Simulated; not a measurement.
# From one set of inputs to another, one input at a time

Model: transient enhanced diffusion after implantation: plus-n interstitials, dissolving clusters and loss to the surface. Computed by a small Python program. Command: `OMP_NUM_THREADS=1 python calculate.py 3010634 3010635 out.jsonl ted ladder`. One thread of a shared host (Intel(R) Xeon(R) Processor @ 2.30GHz), about 0.01 s of CPU time with the checks.

The implant leaves n Q interstitials in clusters at depth R_p. While clusters last they hold the free interstitials at a supersaturation S = C_I/C_I*; interstitials drain to the surface, and the part f_I of the dopant diffusion that uses interstitials speeds up in proportion to S.

The inputs printed are set A. Set A is modelled on boron in silicon; the values taken over come from a set modelled on indium in silicon. Inputs not listed in the table keep their values of set A, so the rows need not describe a real material.

Inputs (values chosen for the exercise, modelled on boron in silicon): dopant prefactor D0 = 0.849 cm^2/s; dopant activation energy E = 3.47 eV; interstitial share f_I of the diffusion = 1; prefactor of D_I C_I* = 1.7e+26 1/(cm s); activation energy of D_I C_I* = 4.92 eV; prefactor S0 of the supersaturation = 7.2e-05; energy E_S of the supersaturation = 1.75 eV; implant dose Q = 5.3e+13 1/cm^2; interstitials kept per ion n = 1.2; depth of the damage R_p = 15 nm; surface recombination length L_s = 10 nm; starting width of the dopant profile sigma_0 = 3.9 nm; anneal (peak) temperature T = 925 C; ramp rate = 250 C/s.

Anneal: spike.

Constants: k_B = 8.617333262e-05 eV/K.

Method:
- D* = D0 exp(-E/(k_B T)); D_I C_I* = P0 exp(-E_I/(k_B T)); S = 1 + S0 exp(E_S/(k_B T)); flux to the surface J = D_I C_I* (S - 1)/(R_p + L_s); D/D* = f_I S + (1 - f_I)/S, taking vacancies as depleted to 1/S. 1 nm = 1e-7 cm.
- Temperatures in kelvin are T(C) + 273.15.
- The clusters last tau = n Q/J. If they dissolve fully at this T, the extra budget is (D/D* - 1) D* tau.
- Spike: T rises from 600 C to the peak at the ramp rate and falls back at a third of that rate, without hold. Trapezoid rule with 4000 equal temperature steps each way. Integrate dN/dt = -J while N > 0 from N = n Q, and d(Dt)/dt = D* (D/D*) while N > 0, D* afterwards; sigma^2 = sigma_0^2 + 2 (Dt).

Each row keeps all changes above it:
```
input moved                                                                                                             from               to  budget (Dt) with the transient (cm^2)  duration tau (s)  enhancement D/D*
set A                                                                                                                      -                -                              1.431e-12            0.2803              1654
anneal (peak) temperature T (C)                                                                                          925             1000                              1.336e-12            0.0459               610
ramp rate (C/s)                                                                                                          250              400                              1.090e-12            0.0459               610
prefactor of D_I C_I* (1/(cm s)) and activation energy of D_I C_I* (eV)                                        1.7e+26, 4.92      2e+26, 4.95                              1.170e-12            0.0513               610
dopant prefactor D0 (cm^2/s) and dopant activation energy E (eV) and interstitial share f_I of the diffusion  0.849, 3.47, 1  0.953, 3.6, 0.8                              2.936e-13            0.0513               488
prefactor S0 of the supersaturation and energy E_S of the supersaturation (eV)                                 7.2e-05, 1.75    7.1e-05, 1.53                              2.137e-13            0.3866                65
surface recombination length L_s (nm)                                                                                     10              2.4                              1.242e-13            0.2690                65
starting width of the dopant profile sigma_0 (nm)                                                                        3.9              7.4                              1.242e-13            0.2690                65
```

Which inputs carry the difference?

Budget (Dt) with the transient goes from 1.43e-12 to 1.24e-13, a factor 0.0868 in all. The largest single move comes from dopant prefactor D0 with dopant activation energy E with interstitial share f_I of the diffusion (a factor 0.251). Duration tau goes from 0.280 to 0.269, a factor 0.960 in all. The largest single move comes from prefactor S0 of the supersaturation with energy E_S of the supersaturation (a factor 7.53), but it runs against the net change; the largest move in the direction of the net change is anneal (peak) temperature T (a factor 0.164). Enhancement D/D* goes from 1650 to 65.5, a factor 0.0396 in all. The largest single move comes from prefactor S0 of the supersaturation with energy E_S of the supersaturation (a factor 0.134). The single moves hold for this order of the switches; the total does not depend on the order.

Caution (all rows): a constant S is a simplification: real clusters ripen, so S falls during the anneal; extrinsic diffusion, dopant clustering and the effect of the surface on the dopant profile are ignored. Caution (rows dopant prefactor D0, prefactor S0 of the supersaturation, surface recombination length L_s, starting width of the dopant profile sigma_0): at doses this high heavy ions amorphise the silicon, boron forms immobile clusters with interstitials, and loops may form; each changes the number of interstitials released.

Extremes, crossings and ranges named in words are read from the listed rows.
